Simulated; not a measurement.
Inside a calculation: Schottky barriers and band offsets from neutrality levels. Values are carried at full precision from step to step, so a last printed digit may differ when a step is redone from the rounded ones.

Pinning factor S = 1/(1 + 0.1 (eps - 1)^2); depth of the neutrality level below vacuum PhiN = chi + Eg - EN. Barrier for electrons phi_n = S (WM - PhiN) + (PhiN - chi), for holes phi_p = Eg - phi_n; effective work function PhiN + S (WM - PhiN).

Constants: e^2/(4 pi eps0) = 14.39964547 eV angstrom.

Values chosen for the exercise:
- Eg1 = 1.44 eV (gap of material 1, near GaAs)
- chi1 = 4.13 eV (its electron affinity)
- eps1 = 11.17 (its optical dielectric constant)
- EN1 = 0.56 eV (its neutrality level above the valence top)
- WM = 4.3 eV (work function of a metal)
- Eg2 = 5.78 eV (gap of material 2, near HfO2)
- chi2 = 2.45 eV (its electron affinity)
- eps2 = 4.02 (its optical dielectric constant)
- EN2 = 3.44 eV (its neutrality level above the valence top)
- dl = 4.2 angstrom (width of the interface dipole layer)
- ei = 1 (its dielectric constant)

## Barrier of a metal contact

Compare with the Schottky-Mott value WM - chi (S = 1) and full pinning (S = 0).

S = 0.0882
PhiN = 5.010 eV
phi_n = 0.817 eV
phi_p = 0.623 eV
phi_n for S = 1 and S = 0 (eV): 0.170  0.880

The barrier lies 9 % of the way from the pinned to the Schottky-Mott value.

## Band offsets of two materials

Offset of the conduction edges, dEc = Ec(2) - Ec(1) = (chi1 - PhiN1) - (chi2 - PhiN2) + S (PhiN1 - PhiN2), PhiN = chi + Eg - EN, S = 1/(1 + 0.1 (eps - 1)^2) of the material with the wider gap; dEv = Ev(1) - Ev(2) = Eg2 - Eg1 - dEc.

Compare with the affinity rule (S = 1) and aligned neutrality levels (S = 0).

PhiN1, PhiN2 (eV): 5.010  4.790

S = 0.5230
dEc = 1.575 eV
dEv = 2.765 eV
dEc for S = 1 and S = 0 (eV): 1.680  1.460

As a gate insulator on material 1, material 2 should offer 1 eV at each edge; it does at both (smaller barrier 1.58 eV, for electrons).

## The density of gap states that S implies

S and PhiN are those of material 1, from the metal contact. In the picture of a dipole layer, S = 1/(1 + 4 pi (e^2/4 pi eps0) D dl/ei) with D states per area and energy. The charge in the gap states is D (WM - PhiN) S electrons missing per area, and the dipole step is (1 - S)(WM - PhiN). 1 angstrom^-2 = 1e16 cm^-2.

D = 1.361e+14 1/(cm^2 eV)
electrons missing from the gap states (negative: in excess) = -8.52e+12 cm^-2
dipole step = -0.647 eV

A surface holds about 1e15 atoms per cm^2, so 0.9 % of an electron per atom makes this step.

## Checks

- Offset for S = 1 against the difference of the affinities (eV): both 1.680.

A small program: `OMP_NUM_THREADS=1 python calculate.py 1850459 1850460 out.jsonl`; about 0.01 s, one thread, shared Intel(R) Xeon(R) Processor @ 2.30GHz.
